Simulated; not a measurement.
Inside a calculation. Model: gas equilibrium in the Si-H-Cl system over solid silicon: deposition, etching and selectivity. Computed by a small Python program that keeps every step. Command: `OMP_NUM_THREADS=1 python calculate.py 3024670 3024671 out.jsonl sicl walk`. One thread of a shared host (Intel(R) Xeon(R) Processor @ 2.30GHz), about 0.1 s of CPU time with the checks. Intermediate numbers are printed to about 6 digits and carried at full precision; extremes and crossings named in words are read from the listed rows.

Ideal gas over pure silicon; species H2, HCl, SiCl4, SiHCl3, SiH2Cl2, SiCl2; Cl2 and SiH4 are negligible. Pressures in bar.

Inputs (values chosen for the exercise, modelled on the Si-H-Cl system):

| quantity | value | unit |
|---|---|---|
| temperature T | 1510 | K |
| pressure p | 0.01 | bar |
| source per H2 in the feed y_s | 0.0067 | - |
| HCl per H2 in the feed y_h | 0 | - |
| start: log10 p(HCl)/bar | -3 | - |
| largest number of steps | 60 | - |

Silicon source: SiH2Cl2.

dH of formation from Si, H2, Cl2 (kJ/mol): HCl -94.74, SiCl4 -656.8, SiHCl3 -496.9, SiH2Cl2 -325.9, SiCl2 -171.2

dS of formation (J/(mol K)): HCl 5.9, SiCl4 -124, SiHCl3 -103, SiH2Cl2 -93.2, SiCl2 37

Constants: R = 8.314462618 J/(mol K).

## Equilibrium constants

K_i = exp[-(dH_i - T dS_i)/(R T)]. Eliminating Cl2 with HCl, a species SiH_a Cl_c has p = K_i K_HCl^(-c) p(HCl)^c p(H2)^((a - c)/2) =: Q_i p(HCl)^c p(H2)^((a - c)/2).

log10 K_i: HCl 3.5854, SiCl4 16.2429, SiHCl3 11.8086, SiH2Cl2 6.4053, SiCl2 7.8548

log10 Q_i: SiCl4 1.90130, SiHCl3 1.05239, SiH2Cl2 -0.76552, SiCl2 0.68395

## Ratios in the feed

Per H2: Cl = 2 y_s + y_h, H = 2 + 2 y_s + y_h, Si = y_s. Cl/H is conserved; Si/Cl is not.

Cl/H = 0.00665541

Si/Cl in the feed = 0.5

## Solving for the gas

Two unknowns: for a trial p(HCl), p(H2) follows from the sum of pressures = p; the residual is r = log10[(sum c p)/(2 p(H2) + sum a p)] - log10(Cl/H), the sums running over all species with c chlorine and a hydrogen atoms, HCl included. Newton steps in log10 p(HCl) with a backward difference of 1e-6; where no p(H2) fits (a dash) the trial is lowered by 0.5 and later steps stay below it, by halving; the larger root for p(H2) is taken; stop at |r| < 1e-10.

Iteration:

| step | log10 p(HCl) | p(H2) (bar) | residual r |
|---|---|---|---|
| 1 | -3.00000 | 0.00842400 | 1.25876e+00 |
| 2 | -3.66499 | 0.00976056 | 3.00872e-01 |
| 3 | -3.91632 | 0.00987155 | 1.11660e-02 |
| 4 | -3.92633 | 0.00987464 | 1.24265e-05 |
| 5 | -3.92634 | 0.00987465 | 1.38876e-11 |

partial pressures (bar): H2 0.00987465, HCl 1.18484e-04, SiCl4 1.61026e-10, SiHCl3 1.90038e-09, SiH2Cl2 2.40880e-09, SiCl2 6.86665e-06

converged (1 yes, 0 no) = 1

The main silicon carrier is SiCl2, with 100 % of the gaseous silicon.

## Deposition or etching

(Si/Cl) in equilibrium = sum of silicon species/(sum c p). Yield = 1 - (Si/Cl)eq/(Si/Cl)feed: positive for deposition, negative for etching. The feed is at the boundary when y_s/(Cl per H2) equals the equilibrium ratio.

Si/Cl in equilibrium = 0.0519641

equilibrium yield = 0.896072

share of chlorine as HCl = 0.896055

Up to 90 % of the silicon fed can deposit.

## Temperature

The formulas are those given above.

Shares of the gaseous silicon, Si/Cl and yield (1 - (Si/Cl)eq/(Si/Cl)feed):

| T (K) | SiCl4 | SiHCl3 | SiH2Cl2 | SiCl2 | Si/Cl | yield |
|---|---|---|---|---|---|---|
| 900 | 0.507166 | 0.452994 | 0.0238673 | 0.015972 | 0.186796 | 0.626407 |
| 1000 | 0.390155 | 0.417264 | 0.0305333 | 0.162048 | 0.093365 | 0.813270 |
| 1100 | 0.106098 | 0.181072 | 0.0238723 | 0.688958 | 0.043738 | 0.912525 |
| 1200 | 0.010382 | 0.031252 | 0.0080408 | 0.950326 | 0.039468 | 0.921065 |
| 1300 | 0.001091 | 0.005459 | 0.0025438 | 0.990906 | 0.043061 | 0.913877 |
| 1400 | 0.000152 | 0.001184 | 0.0009215 | 0.997742 | 0.047375 | 0.905251 |
| 1500 | 0.000027 | 0.000313 | 0.0003806 | 0.999279 | 0.051559 | 0.896882 |
| 1600 | 0.000006 | 0.000098 | 0.0001754 | 0.999721 | 0.055492 | 0.889015 |

Si/Cl in equilibrium is least among these rows at 1200 K (0.0395), where the yield peaks at 0.921. On the cool side the chlorosilanes are stable and hold silicon; on the hot side SiCl2, favoured by entropy, takes it back (1.6 % of the gaseous silicon at 900 K, 100.0 % at 1600 K).

## Source concentration

No added HCl in this table; deposit per H2 = y_s x yield.

At T and p:

| y_s | Cl/H | Si/Cl | yield | deposit per H2 |
|---|---|---|---|---|
| 0.001 | 0.000999 | 0.009307 | 0.981385 | 0.000981 |
| 0.003 | 0.002991 | 0.026048 | 0.947904 | 0.002844 |
| 0.01 | 0.009901 | 0.071047 | 0.857905 | 0.008579 |
| 0.03 | 0.029126 | 0.144981 | 0.710038 | 0.021301 |
| 0.06 | 0.056604 | 0.201630 | 0.596741 | 0.035804 |
| 0.1 | 0.090909 | 0.243060 | 0.513879 | 0.051388 |
| 0.2 | 0.166667 | 0.293386 | 0.413229 | 0.082646 |
| 0.35 | 0.259259 | 0.326421 | 0.347159 | 0.121506 |

The yield falls from 0.981 to 0.347 as the chlorine content rises, because the chlorides go as higher powers of p(HCl). The deposit per H2 still rises in the last row.

Checks made by the program: sum of pressures and Cl/H (relative difference below 1e-10).
